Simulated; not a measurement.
Comparisons within one model: thin-body film or fin with hard walls, valleys of the Si type. A value that a table varies takes the place of the one given here.

Six ellipsoidal valleys with their long axes along the cube axes, mass ml along the axis and mt across it. For a valley whose axis makes the angle theta with the surface normal, 1/m_z = cos^2(theta)/ml + sin^2(theta)/mt sets the confinement; in the plane the masses are m_1 = mt and m_2 = ml mt/m_z, and m_d = sqrt(m_1 m_2).

A film of thickness t between hard walls, flat band inside: E_n = c (n pi/t)^2/m_z above the bulk edge, c = hbar^2/2m0. Without degeneracy the sheet density is N2 exp((EF - Ec)/kB T) with N2 = sum_i g m_d/(2 pi c) kB T exp(-E_i/kB T) over n = 1 to 40 of each group; a classical film has t Nc with Nc = 2 g_all (m_dos kB T/(4 pi c))^(3/2), m_dos = (ml mt^2)^(1/3). The threshold shift is dVt = kB T ln(t Nc/N2).

Constants: hbar^2/2m0 = 3.80998211 eV angstrom^2; kB = 8.617333262e-05 eV/K.

Inputs chosen for the exercise (near those of Si; shifted at random, so the results belong to these values and not to a real crystal): ml = 0.913 m0 (longitudinal mass); mt = 0.192 m0 (transverse mass); face = 111 (face of the film or side wall of the fin); T = 300 K (temperature); g_all = 6 (number of valleys); ts = (24, 32, 45, 60, 90, 130) angstrom (thicknesses); Vox = 3.16 eV (barrier of an SiO2-like oxide); mox = 0.51 m0 (mass in the oxide); t = 92 angstrom (body thickness).

## Thinning the body

Valleys (masses in m0):
```
valleys g  cos^2(theta)      m_z      m_1      m_2      m_d
6               0.33333  0.26060  0.19200  0.67267  0.35938
```

For each t: the lowest level E1, the share of its group, dVt, the sensitivity |dE1/dt| = 2 E1/t, and E1 for finite barriers from k t + 2 atan[(k/m_z)/(kappa/mox)] = pi with k = sqrt(m_z E/c), kappa = sqrt(mox (Vox - E)/c).

Results:
```
t (angstrom)  E1 (eV)  share of its group (%)  dVt (mV)  |dE1/dt| (meV/angstrom)  E1, finite barrier (meV)
24             0.2505                   100.0     218.0                    20.88                     160.6
32             0.1409                   100.0     115.9                     8.81                     100.0
45             0.0713                   100.0      55.0                     3.17                      55.5
60             0.0401                   100.0      31.0                     1.34                      33.1
90             0.0178                   100.0      16.3                     0.40                      15.7
130            0.0085                   100.0      10.1                     0.13                       7.8
```

How do the results move?

dVt falls from 218 mV at 24 angstrom to 10.1 mV at 130. E1 exceeds kB T = 25.9 meV up to 60 angstrom of those listed. In the thinnest film dVt differs from E1/e by -32 mV, which comes from the count of states. The sensitivity goes as 1/t^3, so one angstrom of roughness moves E1 by 20.9 meV at the thin end and 0.13 meV at the thick end. Hard walls overestimate E1 by 56 % and 9 % at the two ends. Levels above about 0.2 eV already feel non-parabolicity.

## Which face

The same thickness on four faces; m_1 and m_2 are the in-plane masses of the lowest group.

Results:
```
face   valleys of lowest     m_z  E1 (eV)  share (%)  dVt (mV)    m_1    m_2
(100)                  2  0.9130   0.0049       44.7      14.9  0.192  0.192
(110)                  4  0.3173   0.0140       71.5      15.7  0.192  0.552
(111)                  6  0.2606   0.0170      100.0      15.8  0.192  0.673
(211)                  2  0.4055   0.0110       38.6      15.6  0.192  0.432
```

What can be read from the table?

The threshold shift is smallest on (100) (14.9 mV) and largest on (111) (15.8 mV). The lowest E1 belongs to (100), the same face: the heavy m_z outweighs the smaller number of valleys. Since m_z m_1 m_2 = ml mt^2 on every face, a heavy confinement mass comes with light masses in the plane.

## What each parameter does

E1 is the lowest level, and the share is that of its group in N2. Each row changes one parameter from the base and keeps the others.

Results:
```
case             E1 (eV)  share (%)  dVt (mV)  Nc (1e19/cm^3)
base              0.0170      100.0      15.8           2.762
t = 98 angstrom   0.0150      100.0      14.5           2.762
T = 350 K         0.0170      100.0      16.6           3.481
ml = 1.004 m0     0.0169      100.0      15.7           2.897
mt = 0.211 m0     0.0157      100.0      14.9           3.036
```

How do the results move?

The largest shifts from the base row, up to three for each result and ties (the steps differ in size, so this ranks the rows, not the parameters). E1 (eV): t -0.0020, mt -0.0014, ml -0.0001; unchanged at the printed digits by T. share (%): unchanged at the printed digits by t, T, ml and mt. dVt (mV): t -1.3, mt -0.9, T +0.8. Nc (1e19/cm^3): T +0.719, mt +0.273, ml +0.134; unchanged at the printed digits by t.

A small program; command `OMP_NUM_THREADS=1 python calculate.py 1252275 1252276 out.jsonl`; about 0.01 s on one thread of a shared Intel(R) Xeon(R) Processor @ 2.30GHz.
